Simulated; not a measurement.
Worked calculation: interstitial-substitutional diffusion of a fast metal impurity in a wafer (kick-out and dissociative mechanisms). Computed by a small Python program that keeps every step. Command: `OMP_NUM_THREADS=1 python calculate.py 3004484 3004485 out.jsonl kickout walk`. One thread of a shared host (Intel(R) Xeon(R) Processor @ 2.30GHz), about 0.2 s of CPU time with the checks. Intermediate numbers are printed to about 5 digits and carried at full precision; extremes and crossings named in words are read from the listed rows.

The metal moves as an interstitial A_i and dissolves on lattice sites either by kicking out a self-interstitial (A_i = A_s + I) or by filling a vacancy (A_i + V = A_s). With A_i at its solubility, local equilibrium and c = C_s/C_s*, self-interstitials and vacancies obey C_I/C_I* = 1/c and C_V/C_V* = c.

Inputs (values chosen for the exercise, loosely like those of a heavy transition metal in silicon):

| quantity | value | unit |
|---|---|---|
| prefactor of D_i C_i* | 3.4e+22 | 1/(cm s) |
| energy of D_i C_i* | 3.13 | eV |
| prefactor of D_I C_I* | 1.7e+26 | 1/(cm s) |
| energy of D_I C_I* | 4.96 | eV |
| prefactor of D_V C_V* | 5.6e+22 | 1/(cm s) |
| energy of D_V C_V* | 4.16 | eV |
| prefactor of the solubility C_s* | 3.2e+24 | 1/cm^3 |
| energy of C_s* | 2.1 | eV |
| temperature T | 1025 | C |
| wafer thickness d | 400 | um |
| time t | 140 | s |

Constants: k_B = 8.617333262e-05 eV/K.

## Effective diffusivities

Each transport product and the solubility is prefactor x exp(-energy/(k_B T)). D_A = D_i C_i*/C_s*, D_K = D_I C_I*/C_s*, D_F = D_V C_V*/C_s*. Temperatures in kelvin are T(C) + 273.15.

solubility C_s* = 2.2510e+16 1/cm^3

D_A = 1.0656e-06 cm^2/s

D_K = 4.1878e-10 cm^2/s

D_F = 1.7601e-10 cm^2/s

D_A is 1800 times D_K + D_F: in a crystal free of sinks, and as long as D_K/c stays well below D_A, the removal of self-interstitials or the supply of vacancies limits its uptake.

## Diffusivity against concentration

In defect-free silicon dc/dt = d/dx [(D_K/c^2 + D_F) dc/dx], c = 1 at both faces. D_K = D_I C_I*/C_s* and D_F = D_V C_V*/C_s*. The two terms are equal at c* = sqrt(D_K/D_F). Take c = 1, 0.5, 0.2, 0.1, 0.03 and 0.01.

c* = 1.5425

Effective diffusivity (cm^2/s):

| c | kick-out term | total |
|---|---|---|
| 1.00 | 4.1878e-10 | 5.9479e-10 |
| 0.50 | 1.6751e-09 | 1.8511e-09 |
| 0.20 | 1.0470e-08 | 1.0646e-08 |
| 0.10 | 4.1878e-08 | 4.2054e-08 |
| 0.03 | 4.6531e-07 | 4.6549e-07 |
| 0.01 | 4.1878e-06 | 4.1880e-06 |

c* exceeds 1, so kick-out leads at every c reached in in-diffusion.

## Closed forms

Pure kick-out: the centre rises as c_m = (2/d) sqrt(pi D_K t) while c_m is small. Pure dissociative or sink-rich cases give erfc profiles with depth 2 sqrt(D_F t) or 2 sqrt(D_A t). The short time that the interstitial metal needs to fill the wafer is neglected.

centre value c_m, closed form = 0.021459

depth 2 sqrt(D_F t) = 3.1396 um

depth 2 sqrt(D_A t) = 244.28 um

Caution: the depth 2 sqrt(D_A t) exceeds half the wafer, so in a sink-rich wafer the profiles from the two faces overlap and a single erfc no longer holds.

## Profile at time t

Numerical solution on half the wafer: 70 cells graded towards the face (edges at (d/2)(j/70)^2.5), flux = -gradient of the potential u = -D_K/c + D_F c, start c = 1e-4, stiff integration with tolerance 1e-6; results hold three digits (further zeros are padding). Metal per area = 2 C_s* x integral of c over the half wafer.

Profile:

| depth (um) | c | erfc with D_F alone |
|---|---|---|
| 0.4 | 0.82 | 0.857 |
| 1 | 0.632 | 0.652 |
| 2 | 0.451 | 0.368 |
| 6 | 0.211 | 0.00688 |
| 20 | 0.0819 | < 1e-7 |
| 40 | 0.0485 | < 1e-7 |
| 80 | 0.0305 | < 1e-7 |
| 140 | 0.0231 | < 1e-7 |
| 190 | 0.0215 | < 1e-7 |

centre value c, numerical = 0.0214

metal dissolved per area = 4.44e+13 1/cm^2

c drops to 0.211 within 3 % of the half thickness and is 0.0214 at the centre: a U-shaped profile, since D_K/c^2 is small at the faces and large inside. The closed form gives 0.0215 at the centre.

Checks made by the program: numerical centre value without vacancies against the square-root law, at c_m = 0.03 (relative difference 3e-03).
